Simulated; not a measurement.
# Interface traps by the conductance method, a continuum of levels: two studies

MOS capacitor on an n-type substrate; psi is the band bending, negative in depletion; only majority carriers are counted. The traps exchange electrons with the conduction band; their admittance lies in parallel with Cd, and that pair in series with Cox and Rs. w = 2 pi f.

Values chosen for this exercise; band and dielectric values close to those of silicon:

| symbol | value | unit | meaning |
|---|---|---|---|
| T | 300 | K | temperature |
| eps_r | 11.9 |  | relative permittivity |
| Nd | 6.5e15 | cm^-3 | donor density |
| EOT | 15 | nm | equivalent oxide thickness |
| ps | -0.279 | V | band bending psi |
| sn | 2.8e-16 | cm^2 | capture cross-section for electrons |
| vth | 2.3e7 | cm/s | thermal velocity |
| Dit | 1.2e12 | cm^-2 eV^-1 | interface trap density |
| Rs | 0 | ohm cm^2 | series resistance times area |

Constants: q = 1.602176634e-19 C, kB = 1.380649e-23 J/K, Vt = kB T/q, eps0 = 8.8541878128e-14 F/cm where lengths are in cm. Results are converted to the units shown.

Each table varies one quantity; the others keep the values above.

## Sensitivity to the trap density

At the peak frequency, f = 271.24 Hz. Cox = 3.9 eps0/EOT, LD = sqrt(eps0 eps_r Vt/(q Nd)), u = psi/Vt, Cd = (eps0 eps_r/(sqrt(2) LD)) |exp(u) - 1|/sqrt(exp(u) - u - 1); ns = Nd exp(u); tau = 1/(sn vth ns), Cit = q Dit (Dit per eV). With x = w tau: Gp/w = Cit ln(1 + x^2)/(2 x), Cp = Cd + Cit arctan(x)/x. Z = Rs + 1/(i w Cox) + 1/(Gp + i w Cp); the bridge reads 1/Z = Gm + i w Cm. Ignoring Rs: Gp/w = w Cox^2 Gm/[Gm^2 + w^2 (Cox - Cm)^2].

Sensitivity to the trap density:
```
Dit (cm^-2 eV^-1),Cit/Cox,Gp/w (nF/cm^2),Cm (nF/cm^2),Gm/w (nF/cm^2)
3.3e10,0.022967,2.1274,40.750,1.4410
8.7e10,0.060549,5.6086,44.021,3.6702
2.3e11,0.16007,14.827,52.387,8.8689
6e11,0.41758,38.680,71.938,18.534
1.6e12,1.1135,103.15,111.10,29.283
4.1e12,2.8535,264.31,159.68,29.006
1.1e13,7.6556,709.14,198.25,18.009
2.9e13,20.183,1869.5,217.24,8.4653
```

Gp/w is proportional to Dit, while the reading Gm/w goes from 1.44 through a maximum of 29.3 (at Dit = 1.6e12 among the rows listed) to 8.47 nF/cm^2, as Dit^(0.96) between the first two rows and Dit^(-0.78) between the last two. Once Cit exceeds Cox the oxide limits the signal, and the extraction rests on the small difference Cox - Cm.

## Admittance against frequency

Same model as above.

Admittance against frequency:
```
f (Hz),x,Gp/w (nF/cm^2),Cp (nF/cm^2),Cm (nF/cm^2),Gm/w (nF/cm^2),extracted Gp/w (nF/cm^2)
4.8,0.035044,3.3667,238.74,117.20,0.81132,3.3667
10,0.073009,6.9997,238.47,117.16,1.6884,6.9997
22,0.16062,15.245,237.19,116.94,3.6943,15.245
47,0.34314,31.184,231.76,116.01,7.7087,31.184
100,0.73009,56.255,212.62,112.43,14.961,56.255
220,1.6062,76.328,167.92,101.82,24.615,76.328
470,3.4314,71.367,118.68,84.408,29.825,71.367
1000,7.3009,52.597,84.334,66.306,27.407,52.597
2200,16.062,33.257,64.611,52.710,20.023,33.257
4600,33.584,20.120,55.375,45.554,13.009,20.120
10000,73.009,11.299,50.654,41.823,7.5787,11.299
```

Gp/w goes from 3.37 through a maximum of 76.3 (at f = 220 Hz among the rows listed) to 11.3 nF/cm^2; the exact peak is 77.4 nF/cm^2 at 271 Hz. Cp falls from 239 towards Cd = 46.6 nF/cm^2 as the traps cease to follow. Among the rows the measured Gm/w is largest at 470 Hz, above the peak of Gp/w, because Cox in series shortens the time constant.

A small program, `OMP_NUM_THREADS=1 python calculate.py 2030057 2030058 out.jsonl`; Intel Xeon 2.30GHz, shared host, one thread, about 0.01 s.

Time and hardware: the run behind this took under 0.01 s of wall time on one thread of Intel Xeon at 2.3 GHz. The machine was shared with other jobs.
